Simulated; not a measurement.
Thermodynamics of metal silicides: hull, first phase, silicon consumed, nucleation and stability against SiO2. Inputs raised by 5 %, one at a time. Computed by a small Python program. Command: `OMP_NUM_THREADS=1 python calculate.py 3024591 3024592 out.jsonl silphase sens`. One thread of a shared host (Intel(R) Xeon(R) Processor @ 2.30GHz), about 0.01 s of CPU time with the checks.

Entropies of formation of the solids are neglected, so heats stand for free energies. Si fractions: M2Si 0.3333, MSi 0.5000, MSi2 0.6667.

Inputs (values chosen for the exercise, for a model metal): heat of formation of M2Si = -51 kJ/mol atoms; heat of formation of MSi = -50.3 kJ/mol atoms; heat of formation of MSi2 = -27.6 kJ/mol atoms; molar volume of M = 9.09 cm^3/mol; molar volume of Si = 12.06 cm^3/mol; Si fraction x_e at the lowest liquidus = 0.31; metal thickness t = 8.7 nm.

Phases: M2Si, MSi, MSi2.

volumes of the three phases per mole of M (cm^3/mol): [13.2, 18.3, 28.1]

resistivities of the three phases (microohm cm): [21, 18, 24]

Method. Effective heat of formation: at the interface the mixture has the Si fraction x_e; the limiting element scales the heat, H_eff = H x_e/x if x_e < x, H (1 - x_e)/(1 - x) otherwise. The rule names the most negative as the first phase; its restriction to congruently melting phases is left out here. Per phase M_a Si_b, for ample silicon (not limited to t_Si): silicide thickness = t V/V_M; silicon consumed = t (b/a) V_Si/V_M; net volume change = V/(V_M + (b/a) V_Si) - 1; the top surface lies (silicide thickness - silicon consumed) above the old interface; sheet resistance = resistivity/thickness.

Runs:
```
input moved                                from       to  most negative H_eff (kJ/mol atoms)  silicon consumed by MSi (nm)  sheet resistance of MSi (ohm)
base run                                      -        -                            -47.4300                        11.543                         10.277
heat of formation of M2Si (kJ/mol atoms)    -51   -53.55                            -49.8015                        11.543                         10.277
heat of formation of MSi (kJ/mol atoms)   -50.3  -52.815                            -47.4300                        11.543                         10.277
heat of formation of MSi2 (kJ/mol atoms)  -27.6   -28.98                            -47.4300                        11.543                         10.277
Si fraction x_e at the lowest liquidus     0.31   0.3255                            -49.8015                        11.543                         10.277
metal thickness t (nm)                      8.7    9.135                            -47.4300                        12.120                          9.788
molar volume of M (cm^3/mol)               9.09   9.5445                            -47.4300                        10.993                         10.791
```

Exponents ln(y'/y) / ln(x'/x):
```
input                                   most negative H_eff  silicon consumed by MSi  sheet resistance of MSi
heat of formation of M2Si                                 1                        0                        0
heat of formation of MSi                                  0                        0                        0
heat of formation of MSi2                                 0                        0                        0
Si fraction x_e at the lowest liquidus                    1                        0                        0
metal thickness t                                         0                        1                       -1
molar volume of M                                         0                       -1                        1
```

Which inputs matter most for each result?

Among the inputs moved here: most negative H_eff answers most in size to heat of formation of M2Si (exponent +1.000), and about equally to Si fraction x_e at the lowest liquidus (+1.000); its exponent is below 0.0005 for heat of formation of MSi, heat of formation of MSi2, metal thickness t, molar volume of M. silicon consumed by MSi answers most in size to molar volume of M (exponent -1.000), and about equally to metal thickness t (+1.000); its exponent is below 0.0005 for heat of formation of M2Si, heat of formation of MSi, heat of formation of MSi2, Si fraction x_e at the lowest liquidus. Sheet resistance of MSi answers most in size to molar volume of M (exponent +1.000), and about equally to metal thickness t (-1.000); its exponent is below 0.0005 for heat of formation of M2Si, heat of formation of MSi, heat of formation of MSi2, Si fraction x_e at the lowest liquidus. Its exponent -1.000 in metal thickness t: resistivity over thickness.

Extremes, crossings and ranges named in words are read from the listed rows.
